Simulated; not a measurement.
Worked calculation: gas equilibrium in the Si-H-Cl system over solid silicon: deposition, etching and selectivity. Computed by a small Python program that keeps every step. Command: `OMP_NUM_THREADS=1 python calculate.py 3016878 3016879 out.jsonl sicl walk`. One thread of a shared host (Intel(R) Xeon(R) Processor @ 2.30GHz), about 0.2 s of CPU time with the checks. Intermediate numbers are printed to about 6 digits and carried at full precision; extremes and crossings named in words are read from the listed rows.

Ideal gas over pure silicon; species H2, HCl, SiCl4, SiHCl3, SiH2Cl2, SiCl2; Cl2 and SiH4 are negligible. Pressures in bar.

Inputs (values chosen for the exercise, modelled on the Si-H-Cl system):

| quantity | value | unit |
|---|---|---|
| temperature T | 1040 | K |
| pressure p | 1 | bar |
| source per H2 in the feed y_s | 0.062 | - |
| HCl per H2 in the feed y_h | 0.0017 | - |
| start: log10 p(HCl)/bar | -2 | - |
| largest number of steps | 60 | - |

Silicon source: SiHCl3.

dH of formation from Si, H2, Cl2 (kJ/mol): HCl -94.1, SiCl4 -660.3, SiHCl3 -500.3, SiH2Cl2 -324.3, SiCl2 -170.5

dS of formation (J/(mol K)): HCl 5.93, SiCl4 -124, SiHCl3 -100, SiH2Cl2 -90.8, SiCl2 35.6

Constants: R = 8.314462618 J/(mol K).

## Equilibrium constants

K_i = exp[-(dH_i - T dS_i)/(R T)]. Eliminating Cl2 with HCl, a species SiH_a Cl_c has p = K_i K_HCl^(-c) p(HCl)^c p(H2)^((a - c)/2) =: Q_i p(HCl)^c p(H2)^((a - c)/2).

log10 K_i: HCl 5.0359, SiCl4 26.6864, SiHCl3 19.9040, SiH2Cl2 11.5450, SiCl2 10.4228

log10 Q_i: SiCl4 6.54282, SiHCl3 4.79637, SiH2Cl2 1.47327, SiCl2 0.35105

## Ratios in the feed

Per H2: Cl = 3 y_s + y_h, H = 2 + 1 y_s + y_h, Si = y_s. Cl/H is conserved; Si/Cl is not.

Cl/H = 0.0909531

Si/Cl in the feed = 0.330314

## Solving for the gas

Two unknowns: for a trial p(HCl), p(H2) follows from the sum of pressures = p; the residual is r = log10[(sum c p)/(2 p(H2) + sum a p)] - log10(Cl/H), the sums running over all species with c chlorine and a hydrogen atoms, HCl included. Newton steps in log10 p(HCl) with a backward difference of 1e-6; where no p(H2) fits (a dash) the trial is lowered by 0.5 and later steps stay below it, by halving; the larger root for p(H2) is taken; stop at |r| < 1e-10.

Iteration:

| step | log10 p(HCl) | p(H2) (bar) | residual r |
|---|---|---|---|
| 1 | -2.00000 | 0.868444 | 4.00820e-01 |
| 2 | -2.08666 | 0.934899 | 4.76171e-02 |
| 3 | -2.09951 | 0.940800 | 4.66109e-04 |
| 4 | -2.09963 | 0.940856 | 4.25996e-08 |
| 5 | -2.09963 | 0.940856 | 0 |

partial pressures (bar): H2 0.940856, HCl 0.00794999, SiCl4 0.0157487, SiHCl3 0.0334156, SiH2Cl2 0.00187933, SiCl2 1.50751e-04

converged (1 yes, 0 no) = 1

The main silicon carrier is SiHCl3, with 65 % of the gaseous silicon.

## Deposition or etching

(Si/Cl) in equilibrium = sum of silicon species/(sum c p). Yield = 1 - (Si/Cl)eq/(Si/Cl)feed: positive for deposition, negative for etching. The feed is at the boundary when y_s/(Cl per H2) equals the equilibrium ratio.

Si/Cl in equilibrium = 0.292119

equilibrium yield = 0.115633

share of chlorine as HCl = 0.0453633

Up to 12 % of the silicon fed can deposit. A small yield means low supersaturation, which suppresses nucleation on oxide masks and favours selective growth. Caution: at this temperature surface kinetics limit the rate, and the equilibrium yield only bounds the size of the real one.

## Temperature

The formulas are those given above.

Shares of the gaseous silicon, Si/Cl and yield (1 - (Si/Cl)eq/(Si/Cl)feed):

| T (K) | SiCl4 | SiHCl3 | SiH2Cl2 | SiCl2 | Si/Cl | yield |
|---|---|---|---|---|---|---|
| 900 | 0.289776 | 0.678488 | 0.0315767 | 0.000159 | 0.303070 | 0.082480 |
| 1000 | 0.303564 | 0.659753 | 0.0352953 | 0.001388 | 0.296100 | 0.103581 |
| 1100 | 0.311527 | 0.641514 | 0.0387345 | 0.008224 | 0.284658 | 0.138221 |
| 1200 | 0.307991 | 0.614309 | 0.0415652 | 0.036134 | 0.268540 | 0.187017 |
| 1300 | 0.279243 | 0.555920 | 0.0424726 | 0.122365 | 0.250623 | 0.241259 |
| 1400 | 0.209631 | 0.437077 | 0.0388730 | 0.314419 | 0.237386 | 0.281333 |
| 1500 | 0.114477 | 0.269196 | 0.0295940 | 0.586733 | 0.234384 | 0.290421 |
| 1600 | 0.044429 | 0.128009 | 0.0186821 | 0.808880 | 0.239147 | 0.276003 |

Si/Cl in equilibrium is least among these rows at 1500 K (0.2344), where the yield peaks at 0.290. On the cool side the chlorosilanes are stable and hold silicon; on the hot side SiCl2, favoured by entropy, takes it back (0.0 % of the gaseous silicon at 900 K, 80.9 % at 1600 K).

## Source concentration

No added HCl in this table; deposit per H2 = y_s x yield.

At T and p:

| y_s | Cl/H | Si/Cl | yield | deposit per H2 |
|---|---|---|---|---|
| 0.001 | 0.001499 | 0.148834 | 0.553499 | 0.0005535 |
| 0.003 | 0.004493 | 0.226645 | 0.320065 | 0.0009602 |
| 0.01 | 0.014925 | 0.272713 | 0.181860 | 0.0018186 |
| 0.03 | 0.044335 | 0.289011 | 0.132968 | 0.0039890 |
| 0.06 | 0.087379 | 0.292055 | 0.123834 | 0.0074300 |
| 0.1 | 0.142857 | 0.292134 | 0.123597 | 0.0123597 |
| 0.2 | 0.272727 | 0.290343 | 0.128971 | 0.0257942 |
| 0.35 | 0.446809 | 0.287889 | 0.136334 | 0.0477169 |

The yield goes from 0.553 to 0.136; its least value is 0.124. The deposit per H2 still rises in the last row.

Checks made by the program: sum of pressures and Cl/H (relative difference below 1e-10).
